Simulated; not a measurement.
Worked calculation: photoconductance decay in a wafer: bulk and surface recombination modes, and iron detection by pair splitting. Computed by a small Python program that keeps every step. Command: `OMP_NUM_THREADS=1 python calculate.py 3110902 3110903 out.jsonl pcd walk`. One thread of a shared host (Intel(R) Xeon(R) Processor @ 2.30GHz), about 0.01 s of CPU time with the checks. Intermediate numbers are printed to about 7 digits and carried at full precision; extremes and crossings named in words are read from the listed rows.

Both faces of the wafer have the same S; injection is low and all coefficients are constant. x runs from -W/2 to W/2.

Inputs (values chosen for the exercise, modelled on p-type silicon):
```
quantity                                   value         unit
thickness W                                  775   micrometre
diffusivity D                               31.8       cm^2/s
bulk lifetime tau_b without iron             290  microsecond
surface recombination velocity S           13000         cm/s
absorption coefficient alpha                  18         1/cm
iron density [Fe]                        6.2e+11       1/cm^3
electron cross section of Fe_i           4.8e-15         cm^2
effective electron cross section of FeB  2.1e-16         cm^2
thermal velocity v_th                    1.1e+07         cm/s
boron density N_A                        5.4e+15       1/cm^3
storage temperature T                        285            K
```

Constants: k_B = 8.617333262e-05 eV/K.

## Newton steps for the first mode

h = S W/(2 D). Solve f(b) = b sin b - h cos b = 0 from b = (pi/2) sqrt(h/(h + pi^2/4)), with f'(b) = (1 + h) sin b + b cos b; four steps.

h = 15.84119

Steps:
```
step         b  residual f(b)
0     1.461121  -2.815570e-01
1     1.477782   5.489651e-05
2     1.477778              0
3     1.477778              0
4     1.477778              0
```

## Decay rates of the even modes

Even modes cos(a x) obey b tan b = S W/(2 D) with b = a W/2, odd modes sin(a x) obey -b cot b = S W/(2 D); each decays at the rate 1/tau_b + D a^2.

The first four even modes: b, surface rate and decay time:
```
n       b_n  surface rate D a^2 (1/s)  decay time (microsecond)
0   1.47778                     46249                  20.12183
1   4.43917                    417337                   2.37651
2   7.41613                   1164766                   0.85601
3  10.41401                   2296783                   0.43474
```

## Effective lifetime

tau_eff is the decay time of the first mode. The surface time is 1/(D a^2) of that mode; shortcuts for it are W/(2 S), W^2/(pi^2 D) and their sum, whose error is sum/surface time - 1.

tau_eff = 20.12183 microsecond

surface time = 21.62209 microsecond

W/(2 S) = 2.980769 microsecond

W^2/(pi^2 D) = 19.13712 microsecond

error of the sum = 2.293025 %

tau_eff/tau_b = 0.06938561

The surfaces are fast, and diffusion to them sets the surface time. tau_eff is only 0.069 of tau_b, so it understates the bulk lifetime.

## Weights of the modes

Light from one face makes n(x, 0) proportional to exp(-alpha (x + W/2)). Only even modes carry the thickness average: weight c_n = [sin b/b] int n cos(a x) dx / (int cos^2(a x) dx x mean n), with int exp(-alpha (x + W/2)) cos(a x) dx = [alpha cos b (1 - E) + a sin b (1 + E)]/(alpha^2 + a^2), E = exp(-alpha W), and int cos^2 = W/2 + sin(2 b)/(2 a).

weights c_0 to c_5: 0.8300444  0.1030536  0.0333906  0.0145842  0.0073663  0.0040746

## The decay curve

Mean density = sum_n c_n exp(-t/tau_n) over 60 modes; the local decay time is -1/(d ln n/dt).

Decay:
```
t / (W^2/(pi^2 D))  t (microsecond)  mean density/start  local decay time (microsecond)
0.02                        0.38274           0.9318214                         7.36195
0.05                        0.95686           0.8731345                        10.19727
0.10                        1.91371           0.8045556                        13.08398
0.20                        3.82742           0.7072392                        16.36374
0.50                        9.56856           0.5177569                        19.60171
1.00                       19.13712           0.3207040                        20.10647
2.00                       38.27424           0.1238850                        20.12181
```

The local decay time goes from 7.36 to 20.1 microsecond against tau_eff = 20.1. Early on higher modes speed the decay, so a fit must start late.

## Iron from pair splitting

Low-injection rates add: 1/tau = 1/tau_eff + v_th sigma [Fe], with sigma of FeB before and of Fe_i after the pairs are split; [Fe] = C (1/tau_after - 1/tau_before), C = 1/(v_th (sigma_i - sigma_FeB)); a 1 % change needs about [Fe] = 0.01 C/tau_eff. The value for FeB is an effective one that includes re-emission from its level.

lifetime with pairs = 19.55819 microsecond

lifetime after splitting = 12.13102 microsecond

factor C = 1.980590e+13 microsecond/cm^3

drop of the lifetime = 37.97471 %

[Fe] for a 1 % change at this tau_eff = 9.842995e+09 1/cm^3

The other recombination paths cancel in the difference of rates, but they set how large the change is: 38 % is easy to see.

## Pairs form again

Association time tau_a = 5.7e5 (T/N_A) exp(0.66 eV/(k_B T)) s with T in K and N_A in 1/cm^3 (an empirical form); the unpaired share is exp(-t/tau_a).

tau_a = 235.0932 min

time until 5 % have paired = 723.5221 s

time until 99 % have paired = 18.04407 h

Checks made by the program: Newton steps against bracketing (relative difference below 1e-10); sum of 400 weights (relative difference 3e-08).
